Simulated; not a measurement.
Changing the doping N: MOS capacitor with interface traps: C-V stretch-out, conductance peak and subthreshold swing. Computed by a small Python program. Command: `OMP_NUM_THREADS=1 python calculate.py 3003195 3003196 out.jsonl mostraps sweep`. One thread of a shared host (Intel(R) Xeon(R) Processor @ 2.30GHz), about 0.01 s of CPU time with the checks.

Energies at the interface are counted from the valence band. psi > 0 means bending towards depletion, so the surface potential is -psi. Boltzmann statistics, full ionisation, no quantum confinement. Traps are neutral when filled up to E_n, with a sharp (zero-temperature) occupation.

Inputs (values chosen for the exercise, modelled on beta-Ga2O3, with an insulator like SiO2):
```
quantity                              value         unit
gap E_g                                4.84           eV
electron mass m_e                     0.276          m_0
valleys M_c                               1            -
hole mass m_h                          2.99          m_0
dielectric constant eps_s              10.4            -
insulator constant eps_ox              3.82            -
insulator thickness t_ox                 13           nm
work-function difference phi_ms       -0.82            V
fixed charge N_f                    4.9e+10        cm^-2
trap density D_0                      6e+11  cm^-2 eV^-1
neutrality level E_n                    2.6           eV
band bending towards depletion psi     0.46            V
temperature T                           350            K
peak density D_1                    3.5e+12  cm^-2 eV^-1
peak width w                           0.14           eV
peak position E_p                       2.4           eV
```

Substrate: n-type. Trap spectrum: flat plus a Gaussian peak.

Constants: m_0 = 9.1093837015e-31 kg; k_B = 1.380649e-23 J/K; h = 6.62607015e-34 J s; k_B = 8.617333262e-05 eV/K; eps_0 = 8.8541878128e-12 F/m; e = 1.602176634e-19 C.

Method:
- N_c = 2 M_c (2 pi m_e k_B T/h^2)^(3/2) and N_v = 2 (2 pi m_h k_B T/h^2)^(3/2), masses in units of m_0.
- n_i = sqrt(N_c N_v) exp(-E_g/2 k_B T); E_F = E_g - k_B T ln(N_c/N); phi_B = (k_B T/e) ln(N/n_i); L_D = sqrt(eps_s eps_0 k_B T/(e^2 N)); C_ox = eps_ox eps_0/t_ox.
- With u = psi/k_B T and r = (n_i/N)^2: F = sqrt(exp(-u) + u - 1 + r (exp(u) - u - 1)); Q_s = +sign(u) sqrt(2) eps_s eps_0 (k_B T/e) F/L_D; C_s = (eps_s eps_0/(sqrt(2) L_D)) |1 - exp(-u) + r (exp(u) - 1)|/F; at high frequency, below strong inversion, the terms in r are dropped.
- D(E) = D_0 + D_1 exp(-(E - E_p)^2/2 w^2).
- E_F at the interface is E_s = E_F - psi; Q_it = -e int from E_n to E_s of D(E) dE; C_it = e D(E_s) (per volt); V_G = phi_ms - psi - (Q_s + Q_it + e N_f)/C_ox.
- C_LF = [1/C_ox + 1/(C_s + C_it)]^-1; C_HF = [1/C_ox + 1/C_s(HF)]^-1; high-low estimate D = [(1/C_LF - 1/C_ox)^-1 - (1/C_HF - 1/C_ox)^-1]/e; stretch-out |dV_G/d psi| = 1 + (C_s + C_it)/C_ox; swing factor at this bending (the subthreshold swing when psi lies between phi_B and 2 phi_B) S = ln(10) (k_B T/e)(1 + (C_s(HF) + C_it)/C_ox).

One run for each value:
```
doping N (cm^-3)  swing factor S (mV/decade)  C_HF (microF/cm^2)  gate voltage V_G (V)  Debye length L_D (nm)
1.00e+14                               96.21             0.00408               -0.7279                 416.35
4.00e+14                               97.32             0.00803               -0.7261                 208.17
2.00e+15                              100.05             0.01729               -0.7420                  93.10
8.00e+15                              105.00             0.03243               -0.7878                  46.55
4.00e+16                              117.22             0.06284               -0.9212                  20.82
7.00e+17                              187.62             0.14862               -1.7608                   4.98
```

Give the missing row, doping N (cm^-3) = 2.00e+17.

Computed row:
```
doping N (cm^-3)  swing factor S (mV/decade)  C_HF (microF/cm^2)  gate voltage V_G (V)  Debye length L_D (nm)
2.00e+17                              144.56             0.10821               -1.2416                   9.31
```

Interpolating between the two neighbouring rows (the first column on a logarithmic scale, the others too where they are positive) misses most in gate voltage V_G (V), by 12 %. Over the rows, swing factor S (mV/decade) rises from 96.2 to 188 (exponent d ln y / d ln x 0.0082 between the first rows and 0.21 between the last); C_HF (microF/cm^2) rises from 0.00408 to 0.149 (exponent d ln y / d ln x 0.49 between the first rows and 0.25 between the last); gate voltage V_G (V) goes from -0.728 through a maximum among these rows, -0.726 at 4.00e14, to -1.76.  Left out: 3.00e18 (the substrate is degenerate or intrinsic).

Caution (all rows): traps deeper than about 24 k_B T and minority carriers reach equilibrium slowly or not at all, so the charges here are limits for very slow sweeps. Caution (rows 7.00e17): the bulk E_F lies within 3 k_B T of the majority band, where the dopants may be only partly ionised.

Extremes, crossings and ranges named in words are read from the listed rows.
